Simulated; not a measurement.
# Changing the time t

Model: diffusion-limited precipitation (Ham) of oxygen in silicon, with curvature and internal gettering. Computed by a small Python program. Command: `OMP_NUM_THREADS=1 python calculate.py 3017239 3017240 out.jsonl oxyprecip sweep`. One thread of a shared host (Intel(R) Xeon(R) Processor @ 2.30GHz), about 0.03 s of CPU time with the checks.

N equal spheres grow from a supersaturated solution; each draws the steady flux of an isolated sphere, and the matrix concentration C falls as they grow.

Inputs (values chosen for the exercise, modelled on interstitial oxygen and iron in Czochralski silicon):
```
quantity                                 value    unit
oxygen concentration C0                9.9e+17  1/cm^3
solubility prefactor                   7.5e+22  1/cm^3
solubility energy                         1.51      eV
diffusion prefactor                       0.13  cm^2/s
diffusion energy                          2.52      eV
oxygen density in the precipitate C_p  4.6e+22  1/cm^3
interface energy gamma                    0.44   J/m^2
precipitate density N                  2.1e+10  1/cm^3
starting radius r0                         2.8      nm
temperature T                              975       C
```

Constants: k_B = 8.617333262e-05 eV/K; k_B = 1.380649e-23 J/K.

Method:
- C* and D are prefactor x exp(-energy/(k_B T)); S = C0/C*; capillary length l = 2 gamma/(C_p k_B T); critical radius r_c = l/ln S (strain ignored).
- Temperatures in kelvin are T(C) + 273.15.
- dr/dt = D (C - C* exp(l/r))/(C_p r), C = C0 - (4 pi/3) N C_p (r^3 - r0^3), integrated adaptively (tolerance 1e-10); oxygen precipitated = C0 - C, its share of the excess = (C0 - C)/(C0 - C*).

One run for each value:
```
time t (h)  radius r (nm)  oxygen precipitated (1/cm^3)  share of the excess precipitated
0.1                  4.49                     2.782e+14                         2.991e-04
0.3                  6.72                     1.136e+15                         1.222e-03
1                   11.51                     6.083e+15                         6.541e-03
3                   19.48                     2.982e+16                         3.207e-02
10                  34.27                     1.627e+17                         1.750e-01
30                  51.79                     5.620e+17                         6.043e-01
100                 60.96                     9.165e+17                         9.855e-01
1000                61.23                     9.289e+17                         9.988e-01
```

Give the missing row, time t (h) = 300.

Computed row:
```
time t (h)  radius r (nm)  oxygen precipitated (1/cm^3)  share of the excess precipitated
300                 61.23                     9.289e+17                         9.988e-01
```

Interpolating between the two neighbouring rows (the first column on a logarithmic scale, the others too where they are positive) misses most in share of the excess precipitated, by 0.70 %. Over the rows, radius r (nm) rises from 4.49 to 61.2; oxygen precipitated (1/cm^3) rises from 2.78e14 to 9.29e17; share of the excess precipitated rises from 2.99e-4 to 0.999. At the high end the exponent of radius r is 0.00, close to 0: the supply is exhausted. At the high end the exponent of oxygen precipitated is 0.00, close to 0: the supply is exhausted.
